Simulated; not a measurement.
From one set of inputs to another, one input at a time: transient enhanced diffusion after implantation: plus-n interstitials, dissolving clusters and loss to the surface. Computed by a small Python program. Command: `OMP_NUM_THREADS=1 python calculate.py 3028806 3028807 out.jsonl ted ladder`. One thread of a shared host (Intel(R) Xeon(R) Processor @ 2.30GHz), about 0.01 s of CPU time with the checks.

The implant leaves n Q interstitials in clusters at depth R_p. While clusters last they hold the free interstitials at a supersaturation S = C_I/C_I*; interstitials drain to the surface, and the part f_I of the dopant diffusion that uses interstitials speeds up in proportion to S.

The inputs printed are set A. Set A is modelled on arsenic in silicon; the values taken over come from a set modelled on boron in silicon. Inputs not listed in the table keep their values of set A, so the rows need not describe a real material.

Inputs (values chosen for the exercise, modelled on arsenic in silicon):
```
quantity                                        value      unit
dopant prefactor D0                              7.51    cm^2/s
dopant activation energy E                       3.99        eV
interstitial share f_I of the diffusion           0.4         -
prefactor of D_I C_I*                         1.6e+26  1/(cm s)
activation energy of D_I C_I*                    4.95        eV
prefactor S0 of the supersaturation           3.1e-05         -
energy E_S of the supersaturation                 1.6        eV
implant dose Q                                4.2e+13    1/cm^2
interstitials kept per ion n                      1.5         -
depth of the damage R_p                           9.1        nm
surface recombination length L_s                  6.7        nm
starting width of the dopant profile sigma_0       11        nm
anneal (peak) temperature T                       900         C
hold time t                                      1300         s
```

Anneal: isothermal.

Constants: k_B = 8.617333262e-05 eV/K.

Method:
- D* = D0 exp(-E/(k_B T)); D_I C_I* = P0 exp(-E_I/(k_B T)); S = 1 + S0 exp(E_S/(k_B T)); flux to the surface J = D_I C_I* (S - 1)/(R_p + L_s); D/D* = f_I S + (1 - f_I)/S, taking vacancies as depleted to 1/S. 1 nm = 1e-7 cm.
- Temperatures in kelvin are T(C) + 273.15.
- The clusters last tau = n Q/J. If they dissolve fully at this T, the extra budget is (D/D* - 1) D* tau.
- Isothermal: T is constant for the time t. Integrate dN/dt = -J while N > 0 from N = n Q, and d(Dt)/dt = D* (D/D*) while N > 0, D* afterwards; sigma^2 = sigma_0^2 + 2 (Dt).

Each row keeps all changes above it:
```
input moved                                                                                                              from              to  final width sigma (nm)  duration tau (s)  extra budget if complete (cm^2)
set A                                                                                                                       -               -                  11.835        4.9420e+00                       2.4710e-14
prefactor S0 of the supersaturation and energy E_S of the supersaturation (eV)                                   3.1e-05, 1.6   0.00016, 1.75                  11.836        2.1715e-01                       2.4863e-14
starting width of the dopant profile sigma_0 (nm)                                                                          11              18                  18.523        2.1715e-01                       2.4863e-14
anneal (peak) temperature T (C)                                                                                           900             775                  18.427        9.4665e+00                       7.7178e-14
dopant prefactor D0 (cm^2/s) and dopant activation energy E (eV) and interstitial share f_I of the diffusion  7.51, 3.99, 0.4  0.963, 3.52, 1                  35.031        9.4665e+00                       4.5011e-12
implant dose Q (1/cm^2)                                                                                               4.2e+13         1.2e+14                  53.843        2.7047e+01                       1.2860e-11
surface recombination length L_s (nm)                                                                                     6.7             3.2                  48.262        2.1056e+01                       1.0011e-11
depth of the damage R_p (nm)                                                                                              9.1              37                  82.892        6.8816e+01                       3.2720e-11
```

Final width sigma goes from 11.8 to 82.9, a factor 7.00 in all. The largest single move comes from dopant prefactor D0 with dopant activation energy E with interstitial share f_I of the diffusion (a factor 1.90), and surface recombination length L_s works against it (a factor 0.896). Duration tau goes from 4.94 to 68.8, a factor 13.9 in all. The largest single move comes from anneal (peak) temperature T (a factor 43.6), and prefactor S0 of the supersaturation with energy E_S of the supersaturation works against it (a factor 0.0439). Extra budget if complete goes from 2.47e-14 to 3.27e-11, a factor 1320 in all. The largest single move comes from dopant prefactor D0 with dopant activation energy E with interstitial share f_I of the diffusion (a factor 58.3). The single moves hold for this order of the switches; the total does not depend on the order.

Caution (all rows): a constant S is a simplification: real clusters ripen, so S falls during the anneal; extrinsic diffusion, dopant clustering and the effect of the surface on the dopant profile are ignored.

Extremes, crossings and ranges named in words are read from the listed rows.
